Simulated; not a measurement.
Worked calculation: X-ray photoelectron analysis of a thin oxide on a semiconductor: attenuation lengths, thickness, angle series and band offsets. Computed by a small Python program that keeps every step. Command: `OMP_NUM_THREADS=1 python calculate.py 3111453 3111454 out.jsonl xps walk`. One thread of a shared host (Intel(R) Xeon(R) Processor @ 2.30GHz), about 0.01 s of CPU time with the checks. Intermediate numbers are printed to about 5 digits and carried at full precision; extremes and crossings named in words are read from the listed rows.

The same element is seen in the oxide and in the substrate, at nearly the same kinetic energy; films are flat and uniform, and the work function is ignored.

Inputs (values chosen for the exercise, modelled on SiO2 on silicon): photon energy = 1253.6 eV; binding energy of the core level = 99.4 eV; oxide density = 2.14 g/cm^3; oxide formula mass = 60.08 g/mol; valence electrons per oxide formula = 16; oxide gap = 8.91 eV; substrate density = 2.33 g/cm^3; substrate formula mass = 28.09 g/mol; valence electrons per substrate formula = 4; substrate gap = 1.12 eV; oxide thickness d = 1.5 nm; emission angle from the normal = 15 degrees; attenuation length over inelastic mean free path = 0.86; carbon overlayer = 0.32 nm; counts in the two peaks together = 40000; valence band offset used to make the data = 4.38 eV; core level less valence band top, substrate = 98.84 eV; core level less valence band top, thick oxide = 98.3 eV; field in the oxide = 1 MV/cm.

## Inelastic mean free paths

TPP-2M: lambda = E/(E_p^2 [b ln(c E) - C/E + D/E^2]) in angstrom, E_p = 28.8 sqrt(N_v rho/M), b = -0.10 + 0.944/sqrt(E_p^2 + E_g^2) + 0.069 rho^0.1, c = 0.191/sqrt(rho), U = N_v rho/M, C = 1.97 - 0.91 U, D = 53.4 - 20.8 U, with E = photon energy less binding energy in eV. Attenuation length L = factor x lambda.

kinetic energy E = 1154.2 eV

Terms:
```
layer      E_p (eV)         b        c  lambda (nm)
oxide        21.742  0.014630  0.13056       3.3842
substrate    16.589  0.031866  0.12513       2.6705
```

L in the oxide = 2.9104 nm

L in the substrate = 2.2966 nm

## Peak ratio

R_0 = (rho_o/M_o) L_o/((rho_s/M_s) L_s); peak ratio R = I_ox/I_sub = R_0 [exp(d/(L_o cos theta)) - 1]; hence d = L_o cos theta ln(1 + R/R_0). A carbon layer weakens both peaks alike, by exp(-d_C/(L_o cos theta)) if its L is taken equal to L_o. This R_0 leaves out intrinsic losses from the substrate peak, so calibrated values can be larger.

R_0 = 0.54419

d/(L_o cos theta) = 0.53357

ratio R = 0.38365

oxide share of the counts = 0.27727

attenuation by carbon = 0.89241

depth 3 L_o cos theta = 8.4338 nm

## Error budget of the thickness

With x = d/(L_o cos theta): d ln d/d ln R = (1 - exp(-x))/x = -d ln d/d ln R_0; counting error of R = 1/sqrt(N f (1 - f)), f the oxide share, which times the sensitivity gives that of d; an angle error adds tan(theta) d theta; d is proportional to L_o at fixed R_0. Assumed errors: 5 % in R_0, 1 degree, 5 % in L_o.

sensitivity to R = 0.77496

counting error of d = 0.86558 %

R_0 = 3.8748 %

angle = 0.46766 %

L_o = 5 %

The attenuation length is the largest of these terms.

## Angle series: uniform film or islands?

Islands: half of the surface carries 2 d and half none, R = R_0 (1/2)(1 - t)/(1/2 + t/2) with t = exp(-2 d/(L_o cos theta)); the apparent thickness is read with the uniform formula.

Against the angle:
```
theta (degrees)  R, uniform  R, islands  apparent d, islands (nm)
0                    0.3669     0.25802                    1.1295
20                   0.3976     0.27175                    1.1078
35                   0.4767     0.30337                    1.0563
45                   0.5838     0.33869                    0.9958
55                   0.7924     0.38941                    0.9010
65                   1.2982     0.45685                    0.7497
75                   3.4420     0.52427                    0.5082
```

A uniform film gives d = 1.5 nm at every angle. The island film of the same volume reads 1.13 nm at normal emission and 0.508 nm at 75 degrees; its ratio cannot pass R_0, since the bare half always shows the substrate.

## Band offsets by core levels

Valence band offset = (E_core - E_v)(substrate) - (E_core - E_v)(oxide) + (core level separation at the interface, oxide less substrate). The separation is made here from the given offset; a uniform field F that raises the binding energy towards the surface shifts the oxide peak by e F <z>, <z> = d/(1 - exp(-x)) - d/x, x = d/(L_o cos theta), being the mean distance from the interface. Conduction band offset = oxide gap - substrate gap - valence band offset.

separation without field = 3.84 eV

<z> = 0.81638 nm

separation with field = 3.9216 eV

apparent valence band offset = 4.4616 eV

true conduction band offset = 3.41 eV

apparent conduction band offset = 3.3284 eV

The field biases both offsets by 0.082 eV, in opposite directions.

Checks made by the program: thickness recovered (relative difference below 1e-10).
